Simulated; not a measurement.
Worked calculation: leakage through a gate insulator: direct, Fowler-Nordheim, trap-assisted and Poole-Frenkel currents. Computed by a small Python program that keeps every step. Command: `OMP_NUM_THREADS=1 python calculate.py 3000589 3000590 out.jsonl oxideleak walk`. One thread of a shared host (Intel(R) Xeon(R) Processor @ 2.30GHz), about 0.01 s of CPU time with the checks. Intermediate numbers are printed to about 6 digits and carried at full precision; extremes and crossings named in words are read from the listed rows.

Electrons enter from the cathode Fermi level at x = 0; the conduction band of the insulator lies phi_b - e F x above it, F = V/t. WKB exponents use a parabolic band with mass m.

Inputs (values chosen for the exercise, with an insulator like SiO2): thickness t = 2.4 nm; barrier phi_b = 3.11 eV; tunnelling mass m = 0.44 m_0; static constant eps_ox = 3.84; optical constant eps_opt = 2.11; voltage across the insulator V = 0.75 V; trap depth phi_t = 2 eV; trap density N_t = 2.8e+19 cm^-3; attempt rate nu_0 = 4e+12 1/s; activation of capture E_a = 0.2 eV; temperature T = 450 K.

Constants: hbar^2/(2 m_0) = 3.80998212 eV angstrom^2; e = 1.602176634e-19 C; hbar = 1.054571817e-34 J s; k_B = 8.617333262e-05 eV/K; eps_0 = 8.8541878128e-12 F/m.

## Field and tunnelling without traps

For a level a distance phi(x) below the band, the WKB exponent is 2 int kappa dx with kappa = sqrt(m phi/(hbar^2/2m_0)); for a linear barrier from phi_1 down to phi_2 = max(phi_1 - e F d, 0) it is G = (4/3) sqrt(m/(hbar^2/2m_0)) (phi_1^(3/2) - phi_2^(3/2))/(e F). J_tun = e^3 F^2/(16 pi^2 hbar m phi_b) x exp(-G) / [1 - sqrt(phi_2/phi_b)]^2 with the free-electron mass in the cathode (m in m_0), phi_2 = max(phi_b - e V, 0): direct tunnelling for e V < phi_b, Fowler-Nordheim above. Image forces, back-flow and the limit on supply are left out, so J_tun is overstated below about 0.5 V. Equivalent oxide thickness = 3.9 t/eps_ox.

field F = 3.125 MV/cm

equivalent oxide thickness = 2.4375 nm

WKB exponent G = 26.9552

tunnelling current J_tun = 0.00130166 A/cm^2

The barrier is a trapezoid: direct tunnelling.

## One trap at several depths

A trap at depth x lies phi_t below the band. Capture: tunnel at the cathode Fermi level from 0 to x (G_in from phi_1 = phi_b), rate nu_0 exp(-G_in - E_c/k_B T) with E_c = E_a + max(phi_b - phi_t - e F x, 0), the last term being the height of the trap above the cathode Fermi level. Emission: tunnel from the trap level to the anode (G_out from phi_1 = phi_t over t - x), rate nu_0 exp(-G_out - E_a/k_B T). Re-emission to the cathode follows from detailed balance, rate_back = rate_in exp(dE/k_B T) with dE = phi_b - phi_t - e F x. Each trap passes R = rate_in rate_out/(rate_in + rate_back + rate_out) electrons per second; filling from the anode is left out. Depths: t times 0.08, 0.2, 0.32, 0.44, 0.56, 0.68, 0.8 and 0.92, rounded to 0.01 nm.

Rates:
```
x (nm)     G_in    G_out  E_c (eV)  rate in (1/s)  rate back (1/s)  rate out (1/s)      R (1/s)
0.19     2.2664  19.2863  1.250625    4.08671e-03      2.38702e+09     9.68742e+01  1.65854e-10
0.48     5.6833  16.9923  1.160000    1.38798e-03      7.83269e+07     9.60454e+02  1.70194e-08
0.77     9.0483  14.6228  1.069375    4.96524e-04      2.70715e+06     1.02692e+04  1.87638e-06
1.06    12.3606  12.1802  0.978750    1.87239e-04      9.86308e+04     1.18133e+05  1.02043e-04
1.34    15.5078   9.7543  0.891250    7.68305e-05      4.23831e+03     1.33632e+06  7.65876e-05
1.63    18.7139   7.1739  0.800625    3.22179e-05      1.71712e+02     1.76434e+07  3.22175e-05
1.92    21.8646   4.5261  0.710000    1.42795e-05      7.35296e+00     2.49172e+08  1.42795e-05
2.21    24.9590   1.8126  0.619375    6.69600e-06      3.33126e-01     3.75784e+09  6.69600e-06
```

The most effective of these traps sits at 1.06 nm, 44 % of the way; where rate back exceeds rate out, re-emission drains the trap, and elsewhere the slower forward step limits R.

## Trap-assisted current

J_TAT = e N_t int_0^t R dx by the midpoint rule on 400 intervals; the most effective depth is the midpoint with the largest R, rounded to 0.01 nm.

trap-assisted current J_TAT = 2.87645e-11 A/cm^2

most effective depth = 1.13 nm

## Poole-Frenkel bound

Poole-Frenkel emission over the lowered barrier of a charged trap: lowering sqrt(e F/(pi eps_opt eps_0)); J_PF = e N_t^(2/3) nu_0 exp(-(phi_t - lowering)/k_B T), one sheet of traps emitting with supply unlimited (an upper bound).

barrier lowering = 0.923612 eV

Poole-Frenkel bound J_PF = 5.20631e-06 A/cm^2

Caution: the film is too thin for the Poole-Frenkel picture (the lowering is a large part of the whole drop, or the traps are further apart than the film is thick), so J_PF is only nominal.

## Total without and with traps

J = J_tun + J_TAT (the Poole-Frenkel bound is not added); the ratio J/J_tun is the excess that stress-made traps add.

total current J = 0.00130166 A/cm^2

J/J_tun = 1.00000

## Against voltage

The formulas are those given above.

Currents:
```
V (V)  F (MV/cm)  J_tun (A/cm^2)  J_TAT (A/cm^2)  best depth (nm)
0.29      1.2083     4.57819e-04     5.53791e-14             1.08
0.58      2.4167     8.79173e-04     2.48554e-12             1.11
0.88      3.6667     1.76661e-03     2.38122e-10             1.17
1.17      4.8750     3.55548e-03     8.59649e-08             2.28
1.46      6.0833     7.35792e-03     7.24204e-06             1.82
1.76      7.3333     1.61525e-02     1.64572e-04             1.52
2.05      8.5417     3.59031e-02     1.42836e-03             1.30
2.35      9.7917     8.60896e-02     6.99429e-03             1.14
2.64     11.0000     2.12311e-01     1.96691e-02             1.03
```

Tunnelling without traps rules in every row. Over the range J_tun grows by 2.7 decades and J_TAT by 11.6. The highest rows may lie beyond breakdown. Below about 0.5 V the formula for J_tun, which has no back-flow, overstates the current.

## Against thickness at fixed field

The formulas are those given above.

Currents:
```
t (nm)    V (V)  J_tun (A/cm^2)  J_TAT (A/cm^2)
1.2     0.37500     2.50719e+03     1.41826e-10
1.6     0.50000     1.61957e+01     8.30770e-11
2.2     0.68750     1.28313e-02     3.72996e-11
3.0     0.93750     1.73048e-06     1.36038e-11
4.0     1.25000     5.86078e-11     4.35461e-12
5.5     1.71875     6.28466e-17     9.81498e-13
7.5     2.34375     2.11048e-23     1.63734e-13
10.0    3.12500     3.19815e-28     5.12658e-15
```

Between the first rows J_tun falls by 5.47 decades per nm. J_TAT overtakes J_tun between 4 and 5.5 nm. Below about 0.5 V the formula for J_tun, which has no back-flow, overstates the current.

Checks made by the program: the WKB exponent by quadrature (relative difference below 1e-10); the integral with twice the points (relative difference 2e-07).
